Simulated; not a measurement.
Inside a calculation. Model: electron mobility of a polar semiconductor by Rode's iterative solution of the Boltzmann equation. Computed by a small Python program that keeps every step. Command: `OMP_NUM_THREADS=1 python calculate.py 3013441 3013442 out.jsonl rode walk`. One thread of a shared host (Intel(R) Xeon(R) Processor @ 2.30GHz), about 0.01 s of CPU time with the checks. Intermediate numbers are printed to about 7 digits and carried at full precision; extremes and crossings named in words are read from the listed rows.

The distribution is f(E) + e F l(E) (-df/dE) cos(theta) for a weak field F, theta counted from the force; l(E) is a mean free path. Elastic processes enter by their momentum rate, polar optical phonons by out- and in-scattering terms. One valley only: where upper valleys lie close, measured mobilities are lower. The density n is prescribed, even where a narrow-gap material would have more intrinsic carriers.

Inputs (values chosen for the exercise, modelled on GaN):
```
quantity                               value    unit
effective mass m                       0.193     m_0
non-parabolicity alpha                   0.2    1/eV
static permittivity eps_s                9.7       -
high-frequency permittivity eps_inf      5.3       -
density rho                             6150  kg/m^3
sound velocity v_l                      7830     m/s
acoustic deformation potential D_A       7.7      eV
optical phonon energy hbar w            90.1     meV
electron density n                   1.2e+17  1/cm^3
compensation ratio C                       0       -
temperature T                            300       K
grid points per phonon energy s            8       -
iteration cap                            200       -
```

Band: Kane. Elastic processes: acoustic, impurity.

Constants: k_B = 8.617333262e-05 eV/K; m_0 = 9.1093837015e-31 kg; e = 1.602176634e-19 C; hbar = 1.054571817e-34 J s; eps_0 = 8.8541878128e-12 F/m; k_B = 1.380649e-23 J/K; hbar = 6.582119569e-16 eV s.

## Fermi level and screening

Kane band: hbar^2 k^2/(2 m) = E (1 + alpha E), speed v = hbar k/(m (1 + 2 alpha E)), states per spin, volume and energy g(E) = m k (1 + 2 alpha E)/(2 pi^2 hbar^2); overlap factors are set to 1. Masses are multiplied by m_0 and all formulas are in SI units. The reduced Fermi level eta = E_F/(k_B T) solves n = 2 Z int g f dE with f = 1/(1 + exp(x - eta)) (Z = 1 unless valleys are given); screening length L_s = sqrt(eps_s eps_0 k_B T/(e^2 dn/deta)), dn/deta = 2 Z int g f (1 - f) dE. Integrals over x = E/(k_B T) use 160 Gauss-Legendre points in u = sqrt(x) from 0 to sqrt(max(eta, 0) + 32). N_I = n (1 + C)/(1 - C).

reduced Fermi level eta = -2.875235

screening length L_s = 10.84976 nm

ionised impurity density N_I = 1.20e+17 1/cm^3

## Rates on one ladder of the grid

Phonon occupation N_q = 1/(exp(hbar w/(k_B T)) - 1). Acoustic deformation potential (elastic, equipartition, absorption and emission together): 1/tau = 2 pi k_B T D_A^2 g(E)/(hbar rho v_l^2). Singly charged impurities, momentum relaxation: 1/tau = N_I e^4 m (1 + 2 alpha E) Phi/(8 pi (eps_s eps_0)^2 hbar^3 k^3), with alpha = 0 for a parabolic band. Brooks-Herring: Phi = ln(1 + b) - b/(1 + b), b = 4 k^2 L_s^2. Polar optical, unscreened: W = e^2 w (1/eps_inf - 1/eps_s) m (1 + 2 alpha E') ln|(k + k')/(k - k')| / (4 pi eps_0 hbar^2 k), times N_q for absorption (E' = E + hbar w) and N_q + 1 for emission (E' = E - hbar w > 0), with alpha = 0 for a parabolic band; mean cosine of the angle <cos> = (k^2 + k'^2)/(2 k k') - 1/ln|(k + k')/(k - k')|. Energy grid E_j = (j + 1/2) hbar w/s, j = 0, 1, ..., up to (max(eta, 0) + 18) k_B T, so that E_j +/- hbar w are grid points; l = 0 beyond the grid; integrals are sums times the spacing. With f' = f(E'): out-scattering S_o = sum over absorption and emission of W (1 - f')/(1 - f); nu = sum of elastic rates; the in-scattering weights are c+ = W_abs <cos> (1 - f')/(1 - f) for E' = E + hbar w and c- likewise for emission.

Points j = s/2, s/2 + s, ... (the first seven rungs, or as many as the grid holds), rates in 1e12/s:
```
E (meV)    v (m/s)        nu       S_o        c+        c-
50.6812   299395.0  2.301995   3.86808  1.578555   0.00000
140.7812  486246.6  1.243311  74.95059  1.946018  29.13731
230.8812  607408.7  1.240533  90.11001  2.046931  47.51056
320.9812  699258.2  1.364985  92.87643  2.083809  54.36995
411.0813  773309.9  1.525891  93.24257  2.098655  57.73601
```

Points one phonon energy apart are coupled only to each other, so the grid falls into s independent ladders.

## The first two iterations on one ladder of the grid

Iteration: l_new(E) = [v(E) + c+ l(E + hbar w) + c- l(E - hbar w)]/(nu + S_o), from l = 0.

l after iteration 1 (nm): 48.52369  6.38170  6.64921  7.41986  8.15999

l after iteration 2 (all rungs but the last shown) (nm): 50.15638  25.10746  10.13453  11.43636

In-scattering lengthens l on the lowest rung by 3.4 % and on the second by 293.4 % in this step.

## The whole iteration

mu = e sum g v l f (1 - f) / (3 k_B T sum g f) over the grid; stop when mu changes by less than 1e-8 of itself.

Course of the iteration:
```
iteration  mu (cm^2/(V s))  relative change
1                 1037.114     1.000000e+00
2                 1109.678     6.539202e-02
3                 1211.681     8.418275e-02
4                 1219.299     6.247655e-03
5                 1232.155     1.043444e-02
6                 1233.081     7.508216e-04
7                 1234.830     1.416058e-03
...                    ...              ...
12                1235.257     1.993109e-06
13                1235.262     4.437612e-06
14                1235.263     2.960926e-07
15                1235.263     6.782100e-07
16                1235.264     4.488919e-08
17                1235.264     1.051014e-07
18                1235.264     6.913135e-09
```

mobility mu = 1235.264 cm^2/(V s)

iterations = 18

Converged in 18 iterations; mu rises at every step, from 1037 to 1235, since each step returns more of the forward-scattered current.

## Approximations against the iterative solution

Self-energy RTA: l = v/(nu + S_o), the first iteration. Momentum RTA: l = v/(nu + S_o - c+ v(E + hbar w)/v - c- v(E - hbar w)/v), listed only where the denominator is positive on the whole grid. The polar-only value solves the same system with nu = 0; the elastic value takes l = v/nu.

Mobilities:
```
method                              mu (cm^2/(V s))  deviation (%)
iterative solution                         1235.264         0.0000
self-energy RTA                            1037.114       -16.0411
momentum RTA                               1735.634        40.5072
polar phonons alone, exact                 2253.811        82.4559
elastic processes alone                    4154.136       236.2955
Matthiessen's rule on the last two         1461.098        18.2823
```

self-energy RTA mobility = 1037.114 cm^2/(V s)

polar-phonon mobility = 2253.811 cm^2/(V s)

elastic mobility = 4154.136 cm^2/(V s)

error of the self-energy RTA = -16.04108 %

The self-energy RTA is 16.0 % low: it counts every polar event as a full loss of current. Here hbar w/k_B T = 3.49. Matthiessen's rule is 18.3 % high. The momentum RTA deviates by +40.5 %.

Checks made by the program: iterated mobility against a direct solution of the banded linear system (relative difference 2e-08).
